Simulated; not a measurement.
What moves the results: k.p theory built from an empirical-pseudopotential calculation at Gamma. A value that a table varies takes the place of the one given here.

Empirical pseudopotential on the fcc lattice, atoms at +/- tau, tau = a (1,1,1)/8, no spin-orbit coupling. H(G,G') = c (2 pi/a)^2 |k + G|^2 delta + VS(q) cos(q.tau) + i VA(q) sin(q.tau), q = G - G', c = hbar^2/2m0; k and G in units of 2 pi/a; VS at |q|^2 = 3, 8, 11 and VA at 3, 4, 11, in rydberg, zero elsewhere. The basis is fixed: all 59 G with |G|^2 up to Gcut. Energies are counted from the fourth level at Gamma.

k.p in the lowest n states at Gamma: H_nm = (E_n + c k^2) delta + 2 c k.<n|G|m>, k in 1/angstrom; with all states of the basis it is exact.

Empirical pseudopotential on the fcc lattice, atoms at +/- tau, tau = a (1,1,1)/8, no spin-orbit coupling. H(G,G') = c (2 pi/a)^2 |k + G|^2 delta + VS(q) cos(q.tau) + i VA(q) sin(q.tau), q = G - G', c = hbar^2/2m0; k and G in units of 2 pi/a; VS at |q|^2 = 3, 8, 11 and VA at 3, 4, 11, in rydberg, zero elsewhere. The basis holds all G with |G|^2 up to a cut-off. Energies are counted from the fourth level at Gamma.

For a multiplet A of d_A states, W(B) = (4 c/(3 d_A)) sum over n in A, m in B and i = x, y, z of |<n|G_i|m>|^2 (G in 1/angstrom, <n|G_i|m> = sum_G c_n(G)* G_i c_m(G)); the mean inverse mass of A is 1 + sum_B W(B)/(E_A - E_B). Multiplets with W = 0 are left out.

Valence parameters: D(u) = c + 4 c^2 sum_m <n|u.G|m><m|u.G|n'>/(0 - E_m) on the valence triplet, in units of c, has eigenvalues L, M, M along [100] and (L + 2M + 2N)/3, (L + 2M - N)/3 twice along [111]; g1 = -(L + 2M)/3, g2 = -(L - M)/6, g3 = -N/6.

Constants: hbar^2/2m0 = 3.80998211 eV angstrom^2; Ry = 13.60569312 eV.

Values chosen for the exercise (near those of ZnSe; shifted at random, so the results belong to these values and not to a real crystal): a = 5.656 angstrom (lattice constant); VS = (-0.236, 0.031, 0.059) Ry (symmetric form factors); VA = (0.185, 0.123, 0.032) Ry (antisymmetric form factors); Gcut = 12 (2 pi/a)^2 (largest |G|^2 of the fixed basis); VS3 = -0.236 Ry; VS8 = 0.031 Ry; VS11 = 0.059 Ry; VA3 = 0.185 Ry; VA4 = 0.123 Ry; VA11 = 0.032 Ry.

## How many bands a k.p model needs: band 5 from Gamma to X

Band 5 (counted from below) at k = f (1, 0, 0) 2 pi/a; n ends on whole multiplets.

Energies (eV):
```
f,n = 8,n = 15,n = 27,n = 59 (exact)
0.000,3.267,3.267,3.267,3.267
0.125,3.630,3.617,3.614,3.613
0.250,4.549,4.417,4.403,4.402
0.375,5.809,5.254,5.230,5.226
0.500,7.303,5.573,5.539,5.528
0.625,8.918,5.358,5.295,5.276
0.750,10.134,5.070,4.959,4.930
0.875,11.151,4.886,4.707,4.668
1.000,12.280,4.885,4.613,4.563
```

With n = 8 the band stays within 0.05 eV of the exact one up to f = 0.125 (error at X: +7.717 eV). With n = 15 the band stays within 0.05 eV of the exact one up to f = 0.500 (error at X: +0.322 eV). With n = 27 the band stays within 0.05 eV of the exact one over the whole line (error at X: +0.049 eV). A smaller basis can only raise a level. The exact band has its minimum on these points at f = 0.000; n = 8 puts it at f = 0.000.

## Convergence with the plane-wave basis

E_s is the lowest empty singlet, Ep its W to the valence triplet, m its mass.

Results:
```
cut-off,plane waves,E_s (eV),Ep (eV),m (m0),g1,g2,g3
8,27,3.332,13.10,0.2051,1.82,0.44,0.78
11,51,3.217,13.82,0.1918,1.99,0.56,0.80
12,59,3.267,13.88,0.1938,2.03,0.52,0.82
16,65,3.272,13.92,0.1936,2.04,0.53,0.81
19,89,3.278,13.93,0.1938,2.04,0.53,0.81
20,113,3.297,13.93,0.1949,2.04,0.52,0.81
24,137,3.301,13.92,0.1951,2.04,0.52,0.81
```

Against the last row, E_s errs most, by -0.084 eV, at cut-off 11, and by -0.004 eV in the last row but one. Ep varies by 6.0 % over the table and m by 6.8 %: the mass, near E_s/Ep, inherits the errors of both. Local form factors fix the converged values only roughly. The gap is a difference of two levels, so it need not converge steadily, and here it does not.

## What each form factor does (empirical-pseudopotential levels)

Lowest empty singlet and triplet at Gamma and the valence width there (fixed basis); lowest empty level at X = (1,0,0) and L = (1/2,1/2,1/2) from the valence top, these levels and that top with all |k + G|^2 up to 21. Singlet and triplet count orbital degeneracy. VS3 is VS at |q|^2 = 3, and so on. The row for a keeps the form factors fixed, so it is no model of a real expansion, which changes them too. Each row changes one parameter from the base and keeps the others.

Results:
```
case,singlet (eV),triplet (eV),X (eV),L (eV),width (eV)
base,3.267,7.572,4.481,4.633,13.352
a = 5.713 angstrom,3.379,7.599,4.624,4.738,13.138
VS3 = -0.246 Ry,3.399,7.707,4.728,4.784,13.409
VS8 = 0.021 Ry,3.046,7.722,4.563,4.556,13.639
VS11 = 0.049 Ry,2.931,7.535,4.312,4.438,13.626
VA3 = 0.175 Ry,3.126,7.426,4.244,4.509,13.268
VA4 = 0.113 Ry,3.165,7.316,4.394,4.385,13.240
VA11 = 0.022 Ry,3.558,7.544,4.596,4.762,13.149
```

The largest shifts from the base row, up to three for each result and ties (the steps differ in size, so this ranks the rows, not the parameters). singlet (eV): VS11 -0.336, VA11 +0.290, VS8 -0.221. triplet (eV): VA4 -0.256, VS8 +0.149, VA3 -0.146. X (eV): VS3 +0.247, VA3 -0.237, VS11 -0.169. L (eV): VA4 -0.248, VS11 -0.195, VS3 +0.151. width (eV): VS8 +0.287, VS11 +0.273, a -0.214.

(a small program, `OMP_NUM_THREADS=1 python calculate.py 1080071 1080072 out.jsonl`, Intel(R) Xeon(R) Processor @ 2.30GHz, 1 thread, shared host, about 0.3 s.)
